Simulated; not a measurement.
# From critical pressure p_c back to temperature T

Model: silicon, its oxide and volatile SiO: active and passive oxidation, oxide removal in vacuum and hydrogen. Computed by a small Python program. Command: `OMP_NUM_THREADS=1 python calculate.py 3003449 3003450 out.jsonl sioeq inv`. One thread of a shared host (Intel(R) Xeon(R) Processor @ 2.30GHz), about 0.01 s of CPU time with the checks.

Ideal gases, pure solids, standard pressure 1e5 Pa; N_Si = 49.9 atoms/nm^3, N_ox = 22.1 SiO2/nm^3, masses SiO 44.085 u and O2 31.998 u.

Inputs (values chosen for the exercise, modelled on the Si-O-H system):

| quantity | value | unit |
|---|---|---|
| dH of Si + SiO2 -> 2 SiO(g) | 688.6 | kJ/mol |
| dS of Si + SiO2 -> 2 SiO(g) | 334 | J/(mol K) |
| total pressure p | 1 | Pa |
| oxidant fraction y | 290 | ppm |
| sticking coefficient s | 0.0031 | - |
| evaporation coefficient alpha of SiO | 0.019 | - |

Ambient: O2 at low pressure (molecular flow).

Constants: R = 8.314462618 J/(mol K); u = 1.6605390666e-27 kg; k_B = 1.380649e-23 J/K.

Method:
- At the Si/SiO2 contact p_eq(SiO) = 1e5 Pa x exp[-(dH - T dS)/(2 R T)].
- Molecular flow: each O2 that sticks makes two SiO. The surface stays bare (active) while 2 s p_ox/sqrt(M_O2) < alpha p_eq/sqrt(M_SiO), so p_c = alpha p_eq sqrt(M_O2/M_SiO)/(2 s). Etch rate when active = 2 s x flux of O2/N_Si.
- p_ox = y p.

Question. A run gave the result below. Find the temperature T, known to lie between 1200 and 1700 K.

critical pressure p_c = 30.47133 Pa

Answer.

Each step takes the trial c = (a f_b - b f_a)/(f_b - f_a), f being the result less the target and a, b, c the logarithms of the listed values; c replaces end b, the old b replaces a if the sign of f changed, and otherwise f_a is halved.

Scan of the range:

| temperature T (K) | critical pressure p_c (Pa) |
|---|---|
| 1200 | 1.42264e-01 |
| 1270 | 9.53092e-01 |
| 1350 | 6.58089e+00 |
| 1430 | 3.66053e+01 |
| 1510 | 1.69760e+02 |
| 1600 | 7.93908e+02 |
| 1700 | 3.63872e+03 |

False position (Illinois rule, in the logarithm of the input) inside the bracket:

| step | end a | end b | trial | critical pressure p_c (Pa) |
|---|---|---|---|---|
| 1 | 1350.00 | 1430.00 | 1413.28 | 25.9870 |
| 2 | 1430.00 | 1413.28 | 1420.32 | 30.0473 |
| 3 | 1430.00 | 1420.32 | 1421.49 | 30.7787 |
| 4 | 1420.32 | 1421.49 | 1421.00 | 30.4693 |
| 5 | 1421.49 | 1421.00 | 1421.00 | 30.4713 |
| 6 | 1421.49 | 1421.00 | 1421.00 | 30.4713 |
| 7 | 1421.00 | 1421.00 | 1421.00 | 30.4713 |

Critical pressure p_c rises at every point of a 13-point scan of the range (every second point is shown), so one value fits; it is bracketed by 1350 and 1430. Answer: temperature T = 1421 K.

Caution: above about 1 Pa the flow is no longer molecular.
